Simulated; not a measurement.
Inside a calculation. Model: interstitial-substitutional diffusion of a fast metal impurity in a wafer (kick-out and dissociative mechanisms). Computed by a small Python program that keeps every step. Command: `OMP_NUM_THREADS=1 python calculate.py 3029864 3029865 out.jsonl kickout walk`. One thread of a shared host (Intel(R) Xeon(R) Processor @ 2.30GHz), about 0.4 s of CPU time with the checks. Intermediate numbers are printed to about 7 digits and carried at full precision; extremes and crossings named in words are read from the listed rows.

The metal moves as an interstitial A_i and dissolves on lattice sites either by kicking out a self-interstitial (A_i = A_s + I) or by filling a vacancy (A_i + V = A_s). With A_i at its solubility, local equilibrium and c = C_s/C_s*, self-interstitials and vacancies obey C_I/C_I* = 1/c and C_V/C_V* = c.

Inputs (values chosen for the exercise, loosely like those of gold in silicon): prefactor of D_i C_i* = 1.5e+21 1/(cm s); energy of D_i C_i* = 2.96 eV; prefactor of D_I C_I* = 1.3e+26 1/(cm s); energy of D_I C_I* = 4.99 eV; prefactor of D_V C_V* = 5.6e+22 1/(cm s); energy of D_V C_V* = 4.16 eV; prefactor of the solubility C_s* = 7.5e+22 1/cm^3; energy of C_s* = 1.75 eV; temperature T = 1175 C; wafer thickness d = 300 um; time t = 9500 s.

Constants: k_B = 8.617333262e-05 eV/K.

## Effective diffusivities

Each transport product and the solubility is prefactor x exp(-energy/(k_B T)). D_A = D_i C_i*/C_s*, D_K = D_I C_I*/C_s*, D_F = D_V C_V*/C_s*. Temperatures in kelvin are T(C) + 273.15.

solubility C_s* = 6.092563e+16 1/cm^3

D_A = 1.230409e-06 cm^2/s

D_K = 9.187522e-09 cm^2/s

D_F = 3.061731e-09 cm^2/s

D_A is 100 times D_K + D_F: in a crystal free of sinks, and as long as D_K/c stays well below D_A, the removal of self-interstitials or the supply of vacancies limits its uptake.

## Diffusivity against concentration

In defect-free silicon dc/dt = d/dx [(D_K/c^2 + D_F) dc/dx], c = 1 at both faces. D_K = D_I C_I*/C_s* and D_F = D_V C_V*/C_s*. The two terms are equal at c* = sqrt(D_K/D_F). Take c = 1, 0.5, 0.2, 0.1, 0.03 and 0.01.

c* = 1.732271

Effective diffusivity (cm^2/s):
```
c     kick-out term         total
1.00   9.187522e-09  1.224925e-08
0.50   3.675009e-08  3.981182e-08
0.20   2.296881e-07  2.327498e-07
0.10   9.187522e-07  9.218140e-07
0.03   1.020836e-05  1.021142e-05
0.01   9.187522e-05  9.187829e-05
```

c* exceeds 1, so kick-out leads at every c reached in in-diffusion. As c falls towards D_K/D_A = 0.0075 the supply of A_i no longer keeps up, and the kick-out term levels off as D_K/(c + D_K/D_A)^2.

## Closed forms

Pure kick-out: the centre rises as c_m = (2/d) sqrt(pi D_K t) while c_m is small. Pure dissociative or sink-rich cases give erfc profiles with depth 2 sqrt(D_F t) or 2 sqrt(D_A t). The short time that the interstitial metal needs to fill the wafer is neglected.

centre value c_m, closed form = 1.103938

depth 2 sqrt(D_F t) = 107.8637 um

depth 2 sqrt(D_A t) = 2162.303 um

Caution: the depth 2 sqrt(D_A t) exceeds half the wafer, so in a sink-rich wafer the profiles from the two faces overlap and a single erfc no longer holds. Caution: c_m is no longer small, and the square-root law is derived for small c_m only.

## Profile at time t

Numerical solution on half the wafer: 70 cells graded towards the face (edges at (d/2)(j/70)^2.5), flux = -gradient of the potential u = -D_K/c + D_F c, start c = 1e-4, stiff integration with tolerance 1e-6; results hold three digits (further zeros are padding). Metal per area = 2 C_s* x integral of c over the half wafer.

Profile:
```
depth (um)      c  erfc with D_F alone
0.3         0.999                0.997
0.75        0.999                0.992
1.5         0.997                0.984
4.5         0.991                0.953
15          0.972                0.844
30          0.946                0.694
60          0.902                0.431
100         0.862                 0.19
140         0.845               0.0664
```

centre value c, numerical = 0.844

metal dissolved per area = 1.64e+15 1/cm^2

c drops to 0.991 within 3 % of the half thickness and is 0.844 at the centre: the wafer is approaching saturation. The closed form gives 1.10 at the centre.

Checks made by the program: numerical centre value without vacancies against the square-root law, at c_m = 0.03 (relative difference 3e-03).
